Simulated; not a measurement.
# Image-sensor pixel with a pinned photodiode, signal and noise: two studies

A buried n layer between a heavily doped p+ surface layer and a p layer is emptied into a floating diffusion, read through a source follower with correlated double sampling (reset noise cancelled). One-dimensional abrupt junctions; no blooming, lag or crosstalk.

Parameters, values chosen for the exercise; material values close to those of silicon: temperature T = 300 K; band gap Eg = 1.11 eV; relative permittivity of the semiconductor eps_r = 11.9; conduction-band density of states at T Nc = 2.81e19 cm^-3; valence-band density of states at T Nv = 2.66e19 cm^-3; photodiode area A = 4.6 um^2; doping of the buried n layer Nn = 1.3e17 cm^-3; thickness of that layer a = 170 nm; doping of the p layer below Np = 1.2e15 cm^-3; built-in voltage Vb = 0.8 V; floating-diffusion capacitance Cf = 0.52 fF; usable swing of the floating diffusion dV = 1 V; source-follower gain As = 0.86; read noise at the output vn = 97 uV; absorption coefficient (light near 750 nm) al = 0.124 1/um; optical loss before the silicon Rf = 0.16; dead layer x1 = 0.04 um; depth of collection x2 = 2.5 um; generation lifetime tg = 0.029 s; depleted depth Wd = 1.2 um; diffusion dark flux per ni^2 Jd = 2e6 x 1e-20 cm^4/s; gain non-uniformity pr = 1.1 %; exposure ti = 1 ms; photons on the photodiode per exposure Ph = 4200.

Constants: q = 1.602176634e-19 C, kB = 1.380649e-23 J/K, Vt = kB T/q, eps0 = 8.8541878128e-14 F/cm where lengths are in cm. Results are converted to the units shown.

Each table varies one quantity; the others keep the values above.

## Effect of the floating-diffusion capacitance

With k = 1 + Nn/Np, the two depletion regions meet at depth x = a sqrt(k)/(1 + sqrt(k)) from the p+ side; pinning voltage Vp = q Nn x^2/(2 eps0 eps_r) - Vb. Electrons in the diode at zero bias: Nn A [a - x0 (1 + 1/sqrt(k))], x0 = sqrt(2 eps0 eps_r Vb/(q Nn)). Floating-diffusion limit Cf dV/q; full well FW is the smaller of the two; conversion gain CG = q As/Cf; read noise in electrons vn/CG. QE = (1 - Rf)[exp(-al x1) - exp(-al x2)]. ni = sqrt(Nc Nv) exp(-Eg/(2 Vt)), Eg in volts; dark rates ni Wd A/tg (generation) and Jd ni^2 A (diffusion). Signal S = QE Ph; variance = S + dark rate x ti + (vn/CG)^2 + (pr S)^2; SNR = 20 log10(S/noise); dynamic range 20 log10(FW/noise at S = 0).

The same in every row: Vp (V) = 1.580; QE = 0.2197; dark rate (electrons/s) = 2.625.

Effect of the floating-diffusion capacitance:
```
Cf (fF),FW (electrons),read noise (electrons),SNR (dB),dynamic range (dB)
0.25,1560,0.1760,29.19,78.60
0.41,2559,0.2886,29.19,78.82
0.67,4182,0.4717,29.19,78.90
1.1,6866,0.7744,29.19,78.94
1.8,1.123e4,1.267,29.19,78.95
3,1.872e4,2.112,29.17,78.95
4.9,3.058e4,3.450,29.14,78.95
8,4.271e4,5.632,29.06,77.60
```

What does the comparison show?

As Cf goes from 0.25 to 8 fF, the SNR stays near 29.2 dB and the dynamic range goes from 78.6 through a maximum of 79.0 (at Cf = 4.9 fF among the rows listed) to 77.6 dB. FW rises from 1560 to 42700 electrons and the read noise rises from 0.176 to 5.63 electrons. While the floating diffusion limits FW both scale with Cf, so the dynamic range changes only through the dark shot noise, 0.051 electrons, which weighs less as the read noise grows; the diode takes over at Cf = 6.84 fF, beyond which only the noise grows.

## Effect of the depth of collection

Same model as above.

The same in every row: Vp (V) = 1.580; FW (electrons) = 3246; read noise (electrons) = 0.3661; dark rate (electrons/s) = 2.625; dynamic range (dB) = 78.87.

Effect of the depth of collection:
```
x2 (um),QE,SNR (dB)
0.8,0.07517,24.83
1.3,0.1209,26.80
2,0.1803,28.41
3.2,0.2710,30.00
5,0.3840,31.30
8,0.5243,32.40
13,0.6683,33.21
20,0.7655,33.64
```

Read the table: what changes, and by how much?

As x2 goes from 0.8 to 20 um, the SNR rises from 24.8 to 33.6 dB and the dynamic range stays at 78.9 dB. QE rises from 0.0752 to 0.765; the absorption length is 8.06 um.

A small program, about 0.01 s, one thread, Intel Xeon 2.30GHz (shared host): `OMP_NUM_THREADS=1 python calculate.py 2630018 2630019 out.jsonl`
